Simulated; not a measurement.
Interdiffusion of a quantum well during annealing: blurred potential and shift of the confined levels. Inputs raised by 2 %, one at a time. Computed by a small Python program. Command: `OMP_NUM_THREADS=1 python calculate.py 3009063 3009064 out.jsonl qwi sens`. One thread of a shared host (Intel(R) Xeon(R) Processor @ 2.30GHz), about 0.08 s of CPU time with the checks.

A square well of width w is blurred by Fick diffusion with a constant coefficient; band offsets are linear in composition, masses are uniform, and strain and excitons are ignored.

Inputs (values chosen for the exercise, modelled on InGaAs in GaAs): well width w = 9.5 nm; electron mass m_e = 0.0598 m_0; hole mass m_h = 0.369 m_0; conduction offset V_c = 0.11 eV; valence offset V_v = 0.07 eV; prefactor D0 = 0.025 cm^2/s; activation energy E = 3.3 eV; anneal temperature T = 820 C; anneal time t = 1400 s.

Constants: k_B = 8.617333262e-05 eV/K; hbar^2/(2 m_0) = 3.80998212 eV angstrom^2.

Method:
- D = D0 exp(-E/(k_B T)); L = sqrt(D t); share of well material at the centre erf(w/(4L)); 1 nm = 1e-7 cm.
- Temperatures in kelvin are T(C) + 273.15.
- Square well, ground state: take the lowest root of k tan(k w/2) = kappa, k^2 = E/c, kappa^2 = (V - E)/c, c = hbar^2/(2m) with hbar^2/(2 m_0) in eV angstrom^2.
- With L = sqrt(D t) and the share at the centre erf(w/(4L)). After the anneal: V(z) = V {1 - (1/2)[erf((w/2 - z)/(2L)) + erf((w/2 + z)/(2L))]}, energies counted from the original well bottom. Finite differences on 3000 points over |z| < w/2 + 6L + 25 nm; shifts are taken against the same grid with cell-averaged square steps.
- Rise of the bottom = V (1 - share at the centre). Overlap = |<electron|hole>|^2.

Runs; columns: (1) input moved; (2) from; (3) to; (4) blue shift of the transition (meV); (5) shift of the electron level (meV); (6) electron level before the anneal (meV); (7) share at the centre:
```
(1)                         (2)       (3)     (4)    (5)     (6)      (7)
base run                      -         -  15.160  8.937  29.658  0.97839
well width w (nm)           9.5      9.69  14.684  8.715  28.926  0.98087
electron mass m_e (m_0)  0.0598  0.060996  15.202  8.978  29.290  0.97839
hole mass m_h (m_0)       0.369   0.37638  15.152  8.937  29.658  0.97839
valence offset V_v (eV)    0.07    0.0714  15.276  8.937  29.658  0.97839
prefactor D0 (cm^2/s)     0.025    0.0255  15.434  9.090  29.658  0.97706
anneal time t (s)          1400      1428  15.434  9.090  29.658  0.97706
```

Exponents ln(y'/y) / ln(x'/x); columns: (1) input; (2) blue shift of the transition; (3) shift of the electron level; (4) electron level before the anneal; (5) share at the centre:
```
(1)                    (2)     (3)     (4)     (5)
well width w        -1.611  -1.270  -1.261   0.128
electron mass m_e    0.140   0.231  -0.629   0.000
hole mass m_h       -0.027   0.000   0.000   0.000
valence offset V_v   0.385   0.000   0.000   0.000
prefactor D0         0.905   0.857   0.000  -0.068
anneal time t        0.905   0.857   0.000  -0.068
```

Which inputs matter most for each result?

Among the inputs moved here: blue shift of the transition answers most in size to well width w (exponent -1.611), next to prefactor D0 (+0.905). Shift of the electron level answers most in size to well width w (exponent -1.270), next to prefactor D0 (+0.857); its exponent is below 0.0005 for hole mass m_h, valence offset V_v. Electron level before the anneal answers most in size to well width w (exponent -1.261), next to electron mass m_e (-0.629); its exponent is below 0.0005 for hole mass m_h, valence offset V_v, prefactor D0, anneal time t. Share at the centre answers most in size to well width w (exponent +0.128), next to prefactor D0 (-0.068); its exponent is below 0.0005 for electron mass m_e, hole mass m_h, valence offset V_v.

Caution (all rows): the well mass is used in the barriers too; a heavier barrier mass would lower these levels.
